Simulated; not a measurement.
Band-to-band tunnelling and avalanche in a reverse-biased abrupt junction. Changing the temperature T. Computed by a small Python program. Command: `OMP_NUM_THREADS=1 python calculate.py 3002439 3002440 out.jsonl zener sweep`. One thread of a shared host (Intel(R) Xeon(R) Processor @ 2.30GHz), about 0.02 s of CPU time with the checks.

Direct Kane tunnelling in the local field (for indirect gaps the mass is an effective fit) and one ionisation coefficient for both carriers. N is the doping of the light side, or N_A N_D/(N_A + N_D) for the symmetric junction; the built-in voltage is taken as E_g/e.

Inputs (values chosen for the exercise, modelled on SiGe): band gap at 300 K, E_g = 0.902 eV; gap narrowing with temperature, -dE_g/dT = 0.32 meV/K; reduced tunnelling mass m_r = 0.12 m_0; permittivity eps = 13.5; ionisation prefactor a = 3e+06 1/cm; ionisation field at 300 K, b = 1.54e+06 V/cm; relative rise of b with temperature = 7.6 1e-4/K; effective doping N = 1.4e+18 1/cm^3; reverse bias V_R = 0.59 V; current density that defines tunnel breakdown, J_0 = 0.1 A/cm^2.

Junction: one-sided.

Constants: eps_0 = 8.8541878128e-12 F/m; e = 1.602176634e-19 C; m_0 = 9.1093837015e-31 kg; hbar = 1.054571817e-34 J s.

Method:
- E_g(T) = E_g - (T - 300 K)(-dE_g/dT); b(T) = b [1 + (rise)(T - 300 K)]; w = sqrt(2 eps eps_0 (V_R + E_g/e)/(e N)); F_m = 2 (V_R + E_g/e)/w; the field falls linearly from F_m to 0 across w.
- Kane: G(F) = A F^2 exp(-B/F), A = e^2 sqrt(m_r)/(18 pi hbar^2 sqrt(E_g)), B = pi sqrt(m_r) E_g^(3/2)/(2 e hbar), SI units; J = e int G dx x V_R/(V_R + E_g/e), the last factor making J vanish at zero bias; int G dx = (w/F_m) int_0^F_m G dF by 64 Gauss-Legendre points.
- Avalanche: I = (w/F_m) int_0^F_m a exp(-b/F) dF by 64 Gauss-Legendre points, M = 1/(1 - I), breakdown at I = 1.
- V_Z solves J = J_0 and V_A solves I = 1; the lower one is the breakdown voltage; temperature coefficients by a central difference of +/- 10 K.

One run for each value:
```
temperature T (K)  tunnel current density (A/cm^2)  tunnel breakdown V_Z (V)  avalanche breakdown V_A (V)
150                                      0.0000668                    1.7103                       1.1686
200                                      0.0001103                    1.6133                       1.3085
250                                      0.0001822                    1.5193                       1.4508
300                                      0.0003008                    1.4286                       1.5953
350                                      0.0004965                    1.3409                       1.7420
400                                      0.0008190                    1.2563                       1.8909
450                                      0.0013503                    1.1747                       2.0420
```

Over the rows, tunnel current density (A/cm^2) rises from 6.68e-5 to 0.00135 (exponent d ln y / d ln x 1.7 between the first rows and 4.2 between the last); tunnel breakdown V_Z (V) falls from 1.71 to 1.17 (exponent d ln y / d ln x -0.20 between the first rows and -0.57 between the last); avalanche breakdown V_A (V) rises from 1.17 to 2.04 (exponent d ln y / d ln x 0.39 between the first rows and 0.65 between the last). J changes by a factor 20.2 over 300 K, only through E_g; a current activated by half the gap at 300 K would change by about 1e10.

Caution (all rows): V_A is below about 5 E_g/e, where the local law understates it, since it ignores the distance a carrier needs to reach the ionisation energy.
